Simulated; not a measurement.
# Changing the temperature T

Model: gas equilibrium in the Si-H-Cl system over solid silicon: deposition, etching and selectivity. Computed by a small Python program. Command: `OMP_NUM_THREADS=1 python calculate.py 3028767 3028768 out.jsonl sicl sweep`. One thread of a shared host (Intel(R) Xeon(R) Processor @ 2.30GHz), about 0.3 s of CPU time with the checks.

Ideal gas over pure silicon; species H2, HCl, SiCl4, SiHCl3, SiH2Cl2, SiCl2; Cl2 and SiH4 are negligible. Pressures in bar.

Inputs (values chosen for the exercise, modelled on the Si-H-Cl system):
```
quantity                        value  unit
pressure p                          1   bar
source per H2 in the feed y_s  0.0018     -
HCl per H2 in the feed y_h       0.02     -
start: log10 p(HCl)/bar          -1.5     -
largest number of steps            60     -
```

Silicon source: SiCl4.

dH of formation from Si, H2, Cl2 (kJ/mol): HCl -94.09, SiCl4 -660.2, SiHCl3 -497.7, SiH2Cl2 -326.1, SiCl2 -171.1

dS of formation (J/(mol K)): HCl 5.84, SiCl4 -126, SiHCl3 -105, SiH2Cl2 -92.5, SiCl2 36.8

Constants: R = 8.314462618 J/(mol K).

Method:
- Per H2: Cl = 4 y_s + y_h, H = 2 + y_h, Si = y_s. Cl/H is conserved; Si/Cl is not.
- K_i = exp[-(dH_i - T dS_i)/(R T)]. Eliminating Cl2 with HCl, a species SiH_a Cl_c has p = K_i K_HCl^(-c) p(HCl)^c p(H2)^((a - c)/2) =: Q_i p(HCl)^c p(H2)^((a - c)/2).
- Two unknowns: for a trial p(HCl), p(H2) follows from the sum of pressures = p; the residual is r = log10[(sum c p)/(2 p(H2) + sum a p)] - log10(Cl/H), the sums running over all species with c chlorine and a hydrogen atoms, HCl included.
- Newton steps in log10 p(HCl) with a backward difference of 1e-6; where no p(H2) fits (a dash) the trial is lowered by 0.5 and later steps stay below it, by halving; the larger root for p(H2) is taken; stop at |r| < 1e-10.
- (Si/Cl) in equilibrium = sum of silicon species/(sum c p). Yield = 1 - (Si/Cl)eq/(Si/Cl)feed: positive for deposition, negative for etching. The feed is at the boundary when y_s/(Cl per H2) equals the equilibrium ratio.

One run for each value:
```
temperature T (K)  equilibrium yield  Si/Cl in equilibrium  share of chlorine as HCl
950                          -3.2745               0.28287                   0.09244
1030                         -2.8880               0.25729                   0.18039
1110                         -2.3333               0.22058                   0.31015
1190                         -1.6732               0.17690                   0.47146
1280                         -1.0021               0.13249                   0.64563
1360                         -0.6460               0.10892                   0.74453
1440                         -0.5148               0.10025                   0.78570
1520                         -0.5018               0.09938                   0.79613
1600                         -0.5337               0.10149                   0.79499
```

Describe the trends.

Over the rows, equilibrium yield goes from -3.27 through a maximum among these rows, -0.502 at 1520, to -0.534; Si/Cl in equilibrium goes from 0.283 through a minimum among these rows, 0.0994 at 1520, to 0.101; share of chlorine as HCl goes from 0.0924 through a maximum among these rows, 0.796 at 1520, to 0.795.

Caution (rows 950, 1030, 1110): at this temperature surface kinetics limit the rate, and the equilibrium yield only bounds the size of the real one.

Extremes, crossings and ranges named in words are read from the listed rows.
